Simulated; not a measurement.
# Thermodynamics of metal silicides: hull, first phase, silicon consumed, nucleation and stability against SiO2, step by step

A worked calculation. Computed by a small Python program that keeps every step. Command: `OMP_NUM_THREADS=1 python calculate.py 3016327 3016328 out.jsonl silphase walk`. One thread of a shared host (Intel(R) Xeon(R) Processor @ 2.30GHz), about 0.01 s of CPU time with the checks. Intermediate numbers are printed to about 6 digits and carried at full precision; extremes and crossings named in words are read from the listed rows.

Entropies of formation of the solids are neglected, so heats stand for free energies. Si fractions: M5Si3 0.3750, MSi 0.5000, MSi2 0.6667.

Inputs (values chosen for the exercise, of the order of those of titanium silicides for heats and volumes only): heat of formation of M5Si3 = -72.1 kJ/mol atoms; heat of formation of MSi = -64.4 kJ/mol atoms; heat of formation of MSi2 = -44.1 kJ/mol atoms; molar volume of M = 10.64 cm^3/mol; molar volume of Si = 12.06 cm^3/mol; Si fraction x_e at the lowest liquidus = 0.32; metal thickness t = 31 nm; silicon available t_Si = 54 nm; change of interface energy gamma = 0.27 J/m^2; temperature T = 850 K; dG of SiO2 at 900 K per mole of O2 = -750 kJ/mol; dG of the oxide of M at 900 K per mole of O2 = -788 kJ/mol.

Phases: M5Si3, MSi, MSi2.

volumes of the three phases per mole of M (cm^3/mol): [14.9, 18.2, 26]

resistivities of the three phases (microohm cm): [43, 22, 18]

Constants: e = 1.602176634e-19 C; k_B = 8.617333262e-05 eV/K.

## Which phases are stable

A phase is stable if it lies below every straight line between a phase on its left and one on its right (M and Si at zero). Distance = its heat less the lowest such line, negative for a stable phase.

distance to the lowest tie line (kJ/mol atoms): M5Si3 -23.8000, MSi -4.3000, MSi2 -1.1667

All three are stable.

## First phase

Effective heat of formation: at the interface the mixture has the Si fraction x_e; the limiting element scales the heat, H_eff = H x_e/x if x_e < x, H (1 - x_e)/(1 - x) otherwise. The rule names the most negative as the first phase; its restriction to congruently melting phases is left out here.

H_eff (kJ/mol atoms): M5Si3 -61.5253, MSi -41.2160, MSi2 -21.1680

most negative H_eff = -61.5253 kJ/mol atoms

The rule picks M5Si3, ahead of MSi by 20.3 kJ/mol. The rule is empirical and ignores nucleation barriers.

## Thickness, silicon consumed, volume change, sheet resistance

Per phase M_a Si_b, for ample silicon (not limited to t_Si): silicide thickness = t V/V_M; silicon consumed = t (b/a) V_Si/V_M; net volume change = V/(V_M + (b/a) V_Si) - 1; the top surface lies (silicide thickness - silicon consumed) above the old interface; sheet resistance = resistivity/thickness.

Films:
```
phase  thickness (nm)  Si consumed (nm)  volume change (%)  top above old interface (nm)  sheet resistance (ohm)
M5Si3         43.4117           21.0823           -16.6480                       22.3293                 9.90517
MSi           53.0263           35.1372           -19.8238                       17.8891                 4.14888
MSi2          75.7519           70.2744           -25.2014                        5.4774                 2.37618
```

silicon consumed by MSi = 35.1372 nm

sheet resistance of MSi = 4.14888 ohm

For a given sheet resistance the silicon consumed goes as resistivity x (b/a)/V: M5Si3 1.73, MSi 1.21, MSi2 1.38. It is least for MSi, which matters on shallow junctions and thin silicon. All three reactions shrink the total volume.

## End state on a thin silicon layer

Overall Si fraction x0 = (t_Si/V_Si)/(t_Si/V_Si + t/V_M). In equilibrium the two stable phases that bracket x0 share the atoms by the lever rule.

overall Si fraction x0 = 0.605808

End state: MSi + MSi2

share of atoms in the Si-richer phase = 0.634845

## Nucleation of MSi2 from MSi and Si

Where free silicon remains, MSi + Si -> MSi2 gains dH = 3 H(MSi2) - 2 H(MSi) per mole of M; per volume dG = |dH|/V(MSi2); r* = 2 gamma/dG, W* = 16 pi gamma^3/(3 dG^2). For comparison the same with MSi forming from the elements, 2 |H(MSi)|/V(MSi).

dH of the reaction = -3.5 kJ/mol M

driving force = 0.134615 kJ/cm^3

critical radius = 4.01143 nm

barrier W* = 113.590 eV

W*/(k_B T) = 1550.77

barrier for MSi from the elements = 0.0410999 eV

The barrier is 2800 times that of MSi from the elements, since little energy is left to gain: homogeneous nucleation is out of reach, and only sites that cut the interface energy (grain boundaries, triple junctions) can start it.

## Metal on SiO2

Per mole of O2: M + SiO2 -> oxide of M + (1/b) M_a Si_b has dG = G(oxide of M) - G(SiO2) + ((a + b)/b) H for each silicide; without silicide the last term is absent.

dG without silicide = -38 kJ/mol O2

dG with silicide (kJ/mol O2): M5Si3 -230.267, MSi -166.800, MSi2 -104.150

lowest dG = -230.267 kJ/mol O2

The metal reduces SiO2 even without forming a silicide.

## First phase against the interface composition

The formulas are those given above.

H_eff (kJ/mol atoms):
```
x_e      M5Si3      MSi     MSi2  first phase
0.10  -19.2267  -12.880   -6.615        M5Si3
0.20  -38.4533  -25.760  -13.230        M5Si3
0.30  -57.6800  -38.640  -19.845        M5Si3
0.36  -69.2160  -46.368  -23.814        M5Si3
0.42  -66.9088  -54.096  -27.783        M5Si3
0.48  -59.9872  -61.824  -31.752          MSi
0.54  -53.0656  -59.248  -35.721          MSi
0.60  -46.1440  -51.520  -39.690          MSi
0.66  -39.2224  -43.792  -43.659          MSi
0.75  -28.8400  -32.200  -33.075         MSi2
```

Each phase is a triangle with its apex at its own composition. In order of x_e the first phase is M5Si3, then MSi, then MSi2. On either side of all three the ranking is that of H/x (Si-poor) or H/(1 - x) (Si-rich).

Checks made by the program: conservation of silicon atoms (relative difference below 1e-10).
